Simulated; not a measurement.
From remote-charge mobility back to sheet density n_s: low-temperature mobility of a two-dimensional electron gas with static screening. Computed by a small Python program. Command: `OMP_NUM_THREADS=1 python calculate.py 3004412 3004413 out.jsonl twodeg inv`. One thread of a shared host (Intel(R) Xeon(R) Processor @ 2.30GHz), about 0.02 s of CPU time with the checks.

One subband is filled, the gas is degenerate and scatters at the Fermi circle; one permittivity serves on both sides of the interface. All formulas are in SI units, masses times m_0. Piezoelectric and polar phonons are left out, and n_s is taken as set by a gate, independent of N_i.

Inputs (values chosen for the exercise, modelled on a GaN heterojunction):
```
quantity                                        value    unit
in-plane mass m                                 0.201     m_0
mass across the layer m_z                       0.203     m_0
permittivity eps                                 9.82       -
valley degeneracy g_v                               1       -
depletion charge N_d                          7.8e+10  1/cm^2
roughness height Delta                           0.58      nm
correlation length Lambda                         4.2      nm
remote charge density N_i                     1.2e+12  1/cm^2
distance d of the charges from the interface      3.1      nm
```

Wave function: Fang-Howard. Roughness spectrum: exponential.

Constants: m_0 = 9.1093837015e-31 kg; e = 1.602176634e-19 C; eps_0 = 8.8541878128e-12 F/m; hbar = 1.054571817e-34 J s.

Method:
- k_F = sqrt(2 pi n_s/g_v); E_F = hbar^2 k_F^2/(2 m); q_TF = g_v m e^2/(2 pi eps eps_0 hbar^2); Fang-Howard parameter b = [12 m_z e^2 (N_d + 11 n_s/32)/(eps eps_0 hbar^2)]^(1/3), mean depth 3/b; effective field F = e (N_d + n_s/2)/(eps eps_0).
- Form factors with u = q/b: screening G(q) = [1 + 9u/8 + 3u^2/8]/(1 + u)^3, remote charge P(q) = exp(-q d)/(1 + u)^3. Dielectric function eps(q) = 1 + q_TF G(q)/q, with q = 2 k_F sin(theta/2).
- Remote charges: <|U|^2> = N_i [e^2 P(q)/(2 eps eps_0 q)]^2.
- 1/tau_t = (m/(pi hbar^3)) int_0^pi (1 - cos theta) <|U|^2>/eps(q)^2 dtheta; the quantum rate 1/tau_q drops the factor (1 - cos theta); 200 Gauss-Legendre points in s with theta = pi s^2, s from 0 to 1; mu = e tau_t/m.

Question. A run gave the result below. Find the sheet density n_s, known to lie between 3.6e+12 and 6.4e+12 1/cm^2.

remote-charge mobility = 95107.07 cm^2/(V s)

Answer.

Each step takes the trial c = (a f_b - b f_a)/(f_b - f_a), f being the result less the target and a, b, c the logarithms of the listed values; c replaces end b, the old b replaces a if the sign of f changed, and otherwise f_a is halved.

Scan of the range:
```
sheet density n_s (1/cm^2)  remote-charge mobility (cm^2/(V s))
3.60e+12                                                  66241
3.96e+12                                                  75032
4.36e+12                                                  85076
4.80e+12                                                  96441
5.28e+12                                                 109194
5.81e+12                                                 123681
6.40e+12                                                 140283
```

False position (Illinois rule, in the logarithm of the input) inside the bracket:
```
step        end a        end b        trial  remote-charge mobility (cm^2/(V s))
1     4.36000e+12  4.80000e+12  4.74615e+12                              95032.7
2     4.80000e+12  4.74615e+12  4.74898e+12                              95106.6
3     4.80000e+12  4.74898e+12  4.74902e+12                              95107.6
4     4.74898e+12  4.74902e+12  4.74900e+12                              95107.1
```

Remote-charge mobility rises at every point of a 13-point scan of the range (every second point is shown), so one value fits; it is bracketed by 4.36e12 and 4.80e12. Answer: sheet density n_s = 4.749e12 1/cm^2.
